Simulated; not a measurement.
# Changing the donor density N

Model: mobility limited by charged threading dislocations. Computed by a small Python program. Command: `OMP_NUM_THREADS=1 python calculate.py 3000580 3000581 out.jsonl disl sweep`. One thread of a shared host (Intel(R) Xeon(R) Processor @ 2.30GHz), about 0.02 s of CPU time with the checks.

Parallel lines trap electrons, one site every c, and the current flows across them. Donors are taken as fully ionised and statistics as non-degenerate; SI units, mass times m_0.

Inputs (values chosen for the exercise, modelled on ZnO):
```
quantity                                  value        unit
effective mass m                           0.27         m_0
permittivity eps                            8.1           -
site spacing c along the line               5.2    angstrom
largest filling f_0                         0.5           -
acceptor level E_t below the band edge     0.79          eV
dislocation density N_dis               3.5e+09      1/cm^2
lattice mobility at 300 K                   360  cm^2/(V s)
temperature T                               250           K
```

Band: parabolic. Filling of the line: limited by its own charge.

Constants: m_0 = 9.1093837015e-31 kg; k_B = 1.380649e-23 J/K; hbar = 1.054571817e-34 J s; e^2/(4 pi eps_0) = 14.39964548 eV angstrom; k_B = 8.617333262e-05 eV/K; eps_0 = 8.8541878128e-12 F/m; e = 1.602176634e-19 C.

Method:
- Filling f solves f = min(f_0, f*), where f* makes the line potential equal the available energy: (e^2 f/(4 pi eps eps_0 c)) (2 ln(R/r_0) - 1) = E_t - k_B T ln(N_c/N), R = sqrt(f/(pi c N)) the Read radius, r_0 = c/f, N_c = 2 (m k_B T/(2 pi hbar^2))^(3/2). Free electrons n = N - f N_dis/c; screening length lambda = sqrt(eps eps_0 k_B T/(e^2 n)).
- tau(k) = hbar^3 (eps eps_0)^2 c^2 (1 + 4 lambda^2 k^2)^(3/2)/(N_dis m e^4 f^2 lambda^4), k the wave number across the lines; mu_dis = (e/m) int x tau exp(-x) dx with x = hbar^2 k^2/(2 m k_B T), 160 Gauss-Legendre points in sqrt(x) from 0 to sqrt(32). Closed form for lambda k >> 1: mu = 30 sqrt(2 pi) (eps eps_0)^2 c^2 (k_B T)^(3/2)/(N_dis e^3 f^2 lambda sqrt(m)).
- Other processes: Brooks-Herring mobility of a classical gas, mu_I = 128 sqrt(2 pi) (eps eps_0)^2 (k_B T)^(3/2)/(N e^3 sqrt(m) [ln(1 + b) - b/(1 + b)]), b = 24 m k_B T lambda^2/hbar^2; lattice mobility times (T/300 K)^(-2); Matthiessen's rule.

One run for each value; columns: (1) donor density N (1/cm^3); (2) total mobility (cm^2/(V s)); (3) dislocation mobility (cm^2/(V s)); (4) impurity mobility (cm^2/(V s)); (5) free electrons n (1/cm^3):
```
(1)         (2)    (3)   (4)        (5)
2.30e+16  274.5    622  9358  3.180e+15
5.40e+16  366.2   1596  5712  3.193e+16
1.30e+17  372.0   2319  3052  1.052e+17
2.90e+17  352.6   2989  1747  2.624e+17
6.80e+17  315.0   3833  1016  6.488e+17
1.60e+18  273.4   5586   645  1.566e+18
3.70e+18  242.1  10319   475  3.666e+18
```

Over the rows, total mobility (cm^2/(V s)) goes from 275 through a maximum among these rows, 372 at 1.30e17, to 242; dislocation mobility (cm^2/(V s)) rises from 622 to 10300 (exponent d ln y / d ln x 1.1 between the first rows and 0.73 between the last); impurity mobility (cm^2/(V s)) falls from 9360 to 475 (exponent d ln y / d ln x -0.58 between the first rows and -0.36 between the last). Screening raises the dislocation mobility with n while impurity scattering lowers the mobility, which gives the bell-shaped curve. Left out: 1.00e16 (the lines trap nearly all electrons). Left out: 8.60e18, 2.00e19 (the gas is degenerate).

Caution (rows 2.30e16, 5.40e16): the cylinders begin to overlap, so barriers and percolation replace independent scattering. Caution (rows 5.40e16, 1.30e17, 2.90e17, 6.80e17, 1.60e18, 3.70e18): the Read radius sqrt(f/(pi c N)) exceeds three screening lengths: the line potential is not weak, and the Born approximation overstates the scattering, possibly several times. Caution (rows 1.60e18, 3.70e18): n exceeds half of N_c, so classical statistics and Debye screening are rough.

Extremes, crossings and ranges named in words are read from the listed rows.
